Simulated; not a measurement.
## Interface traps by the conductance method, a continuum of levels: admittance against frequency

MOS capacitor on an n-type substrate; psi is the band bending, negative in depletion; only majority carriers are counted. The traps exchange electrons with the conduction band; their admittance lies in parallel with Cd, and that pair in series with Cox and Rs. w = 2 pi f.

Cox = 3.9 eps0/EOT, LD = sqrt(eps0 eps_r Vt/(q Nd)), u = psi/Vt, Cd = (eps0 eps_r/(sqrt(2) LD)) |exp(u) - 1|/sqrt(exp(u) - u - 1); ns = Nd exp(u); tau = 1/(sn vth ns), Cit = q Dit (Dit per eV). With x = w tau: Gp/w = Cit ln(1 + x^2)/(2 x), Cp = Cd + Cit arctan(x)/x. Z = Rs + 1/(i w Cox) + 1/(Gp + i w Cp); the bridge reads 1/Z = Gm + i w Cm. Ignoring Rs: Gp/w = w Cox^2 Gm/[Gm^2 + w^2 (Cox - Cm)^2].

Values chosen for this exercise; band and dielectric values close to those of silicon:
- T = 300 K (temperature)
- eps_r = 11.6 (relative permittivity)
- Nd = 3.1e17 cm^-3 (donor density)
- EOT = 30 nm (equivalent oxide thickness)
- ps = -0.11 V (band bending psi)
- sn = 1.2e-17 cm^2 (capture cross-section for electrons)
- vth = 2.3e7 cm/s (thermal velocity)
- Dit = 6.4e11 cm^-2 eV^-1 (interface trap density)
- Rs = 0 ohm cm^2 (series resistance times area)

Constants: q = 1.602176634e-19 C, kB = 1.380649e-23 J/K, Vt = kB T/q, eps0 = 8.8541878128e-14 F/cm where lengths are in cm. Results are converted to the units shown.

Admittance against frequency:
```
f (Hz),x,Gp/w (nF/cm^2),Cp (nF/cm^2),Cm (nF/cm^2),Gm/w (nF/cm^2),extracted Gp/w (nF/cm^2)
6400,0.033114,1.6968,644.07,97.653,0.039006,1.6968
13000,0.067262,3.4407,643.95,97.650,0.079119,3.4407
26000,0.13452,6.8354,643.49,97.641,0.15736,6.8354
52000,0.26905,13.318,641.73,97.604,0.30795,13.318
1.1e5,0.56914,25.277,634.78,97.457,0.59487,25.277
2.1e5,1.0865,36.786,619.60,97.116,0.90065,36.786
4.3e5,2.2248,41.096,594.49,96.496,1.0777,41.096
8.6e5,4.4497,34.969,572.67,95.890,0.97691,34.969
1.7e6,8.7958,25.422,558.56,95.465,0.74113,25.422
3.5e6,18.109,16.409,550.15,95.201,0.49095,16.409
7e6,36.218,10.164,545.93,95.066,0.30809,10.164
1.4e7,72.436,6.0627,543.77,94.997,0.18502,6.0627
```

What does the table show?

Gp/w goes from 1.70 through a maximum of 41.1 (at f = 4.3e5 Hz among the rows listed) to 6.06 nF/cm^2; the exact peak is 41.3 nF/cm^2 at 3.83e5 Hz. Cp falls from 644 towards Cd = 542 nF/cm^2 as the traps cease to follow. Among the rows the measured Gm/w is largest at 4.3e5 Hz.

A small program, about 0.01 s, one thread, Intel Xeon 2.30GHz (shared host): `OMP_NUM_THREADS=1 python calculate.py 2030140 2030141 out.jsonl`
